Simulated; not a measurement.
# Changing the width sigma of ln R

Model: competing polymorphs of an oxide film: bulk, surface, grain-boundary, dopant and field terms. Computed by a small Python program. Command: `OMP_NUM_THREADS=1 python calculate.py 3017236 3017237 out.jsonl polymorph sweep`. One thread of a shared host (Intel(R) Xeon(R) Processor @ 2.30GHz), about 0.01 s of CPU time with the checks.

Phases: monoclinic m (reference), polar orthorhombic o, tetragonal t. Free energies per formula unit (f.u.); 1 J/m^2 x angstrom^3/nm = 6.241509 meV.

Inputs (values chosen for the exercise, of the order of those of hafnia and zirconia):
```
quantity                                    value          unit
energy of the polar phase o over m           45.6      meV/f.u.
energy of the tetragonal phase t over m       147      meV/f.u.
entropy of o over m                        0.0058  meV/(f.u. K)
entropy of t over m                         0.046  meV/(f.u. K)
surface energy of m                          3.46         J/m^2
surface energy of o                          3.07         J/m^2
surface energy of t                          2.89         J/m^2
grain-boundary energy over surface energy    0.67             -
volume per formula unit Omega                33.9    angstrom^3
film thickness h                              7.5            nm
grain radius R                                 24            nm
temperature T                                 500             K
dopant content x                             0.41             %
shift of o per % of dopant                   -6.5      meV/f.u.
shift of t per % of dopant                    -16      meV/f.u.
interlayer thickness (SiO2)                   1.1            nm
```

Geometry: columnar grains in a film.

permittivities of m, o, t: 18  30  39

Method:
- Bulk term b = H - T S + (shift) x, zero for m. The undoped bulk turns from m to t at T = H_t/S_t.
- With G = b + gamma Omega A (b the bulk free energy per formula unit, A the area per volume), two phases i, j cross at A_ij = (b_j - b_i)/(Omega (gamma_i - gamma_j)); o has a window only if A_mo < A_ot.
- Grain radii are log-normal by volume with median R and width sigma; the share with A above A* is that with radius below R*, R* = f_b/(A* - 2/h) (all grains if A* <= 2/h), share = (1/2) erfc[-ln(R*/R)/(sqrt 2 sigma)]. Effective permittivity of a layer of thickness h built of such grains, taken in parallel: sum of share x eps; EOT = interlayer + 3.9 h/eps.

One run for each value:
```
width sigma of ln R  share of o  effective permittivity
0.1                           0                  18.000
0.2                           0                  18.000
0.3                           0                  18.000
0.4                  1.3459e-07                  18.000
0.5                  1.9353e-05                  18.000
0.6                  3.0265e-04                  18.004
0.7                  1.6446e-03                  18.020
0.8                  5.0567e-03                  18.061
```

What does the table show?

Over the rows, share of o rises from 0 to 0.00506, flat over part of the range; effective permittivity rises from 18.0 to 18.1, flat over part of the range.

Extremes, crossings and ranges named in words are read from the listed rows.
